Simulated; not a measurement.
From one set of inputs to another, one input at a time: thermodynamics of metal silicides: hull, first phase, silicon consumed, nucleation and stability against SiO2. Computed by a small Python program. Command: `OMP_NUM_THREADS=1 python calculate.py 3028016 3028017 out.jsonl silphase ladder`. One thread of a shared host (Intel(R) Xeon(R) Processor @ 2.30GHz), about 0.01 s of CPU time with the checks.

Entropies of formation of the solids are neglected, so heats stand for free energies. Si fractions: M5Si3 0.3750, MSi 0.5000, MSi2 0.6667.

The inputs printed are set A. Inputs not listed in the table keep their values of set A, so the rows need not describe a real material.

Inputs (values chosen for the exercise, of the order of those of tungsten silicides for heats and volumes only):

| quantity | value | unit |
|---|---|---|
| heat of formation of M5Si3 | -16.6 | kJ/mol atoms |
| heat of formation of MSi | -14.8 | kJ/mol atoms |
| heat of formation of MSi2 | -25.9 | kJ/mol atoms |
| molar volume of M | 9.55 | cm^3/mol |
| molar volume of Si | 12.06 | cm^3/mol |
| Si fraction x_e at the lowest liquidus | 0.15 | - |
| metal thickness t | 13 | nm |
| dG of SiO2 at 900 K per mole of O2 | -750 | kJ/mol |
| dG of the oxide of M at 900 K per mole of O2 | -424 | kJ/mol |

Phases: M5Si3, MSi, MSi2.

volumes of the three phases per mole of M (cm^3/mol): 13.8  17.2  24.9

resistivities of the three phases (microohm cm): 37  16  43

Method:
- Effective heat of formation: at the interface the mixture has the Si fraction x_e; the limiting element scales the heat, H_eff = H x_e/x if x_e < x, H (1 - x_e)/(1 - x) otherwise. The rule names the most negative as the first phase; its restriction to congruently melting phases is left out here.
- Per phase M_a Si_b, for ample silicon (not limited to t_Si): silicide thickness = t V/V_M; silicon consumed = t (b/a) V_Si/V_M; net volume change = V/(V_M + (b/a) V_Si) - 1; the top surface lies (silicide thickness - silicon consumed) above the old interface; sheet resistance = resistivity/thickness.
- Per mole of O2: M + SiO2 -> oxide of M + (1/b) M_a Si_b has dG = G(oxide of M) - G(SiO2) + ((a + b)/b) H for each silicide; without silicide the last term is absent.

Each row keeps all changes above it:

| input moved | from | to | most negative H_eff (kJ/mol atoms) | sheet resistance of MSi (ohm) | lowest dG (kJ/mol O2) |
|---|---|---|---|---|---|
| set A | - | - | -6.640 | 6.834 | 281.7 |
| Si fraction x_e at the lowest liquidus | 0.15 | 0.6 | -23.310 | 6.834 | 281.7 |
| heat of formation of M5Si3 (kJ/mol atoms) | -16.6 | -64.1 | -41.024 | 6.834 | 155.1 |
| dG of the oxide of M at 900 K per mole of O2 (kJ/mol) | -424 | -804 | -41.024 | 6.834 | -224.9 |
| heat of formation of MSi (kJ/mol atoms) | -14.8 | -63.3 | -50.640 | 6.834 | -224.9 |
| molar volume of M (cm^3/mol) | 9.55 | 10.64 | -50.640 | 7.614 | -224.9 |
| heat of formation of MSi2 (kJ/mol atoms) | -25.9 | -43.4 | -50.640 | 7.614 | -224.9 |
| metal thickness t (nm) | 13 | 31 | -50.640 | 3.193 | -224.9 |

Most negative H_eff goes from -6.64 to -50.6, -44 in all. The largest single move comes from heat of formation of M5Si3 (-17.7). Sheet resistance of MSi goes from 6.83 to 3.19, a factor 0.467 in all. The largest single move comes from metal thickness t (a factor 0.419), and molar volume of M works against it (a factor 1.11). Lowest dG goes from 282 to -225, -507 in all. The largest single move comes from dG of the oxide of M at 900 K per mole of O2 (-380). The single moves hold for this order of the switches; the total does not depend on the order.

Extremes, crossings and ranges named in words are read from the listed rows.
